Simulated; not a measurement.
Diffusion-limited precipitation (Ham) of oxygen in silicon, with curvature and internal gettering: one step, computed by a small program. Command: `OMP_NUM_THREADS=1 python calculate.py 3022080 3022081 out.jsonl oxyprecip walk`. One thread of a shared host (Intel(R) Xeon(R) Processor @ 2.30GHz), about 0.03 s of CPU time with the checks.

N equal spheres grow from a supersaturated solution; each draws the steady flux of an isolated sphere, and the matrix concentration C falls as they grow.

Task: Growth for the time t. dr/dt = D (C - C* exp(l/r))/(C_p r), C = C0 - (4 pi/3) N C_p (r^3 - r0^3), integrated adaptively (tolerance 1e-10); oxygen precipitated = C0 - C, its share of the excess = (C0 - C)/(C0 - C*).

Inputs (values chosen for the exercise, modelled on interstitial oxygen and iron in Czochralski silicon):
```
quantity                                 value    unit
oxygen concentration C0                  1e+18  1/cm^3
oxygen density in the precipitate C_p  4.6e+22  1/cm^3
precipitate density N                  4.9e+08  1/cm^3
starting radius r0                        0.94      nm
temperature T                             1025       C
time t                                      11       h
```

solubility C* = 1.263306e+17 1/cm^3

diffusivity D = 1.980965e-11 cm^2/s

supersaturation S = 7.915739

capillary length l = 0.8975646 nm

Give: radius r; oxygen precipitated; share of the excess precipitated.

Result:

radius r = 54.27 nm

oxygen precipitated = 1.509e+16 1/cm^3

share of the excess precipitated = 0.01728
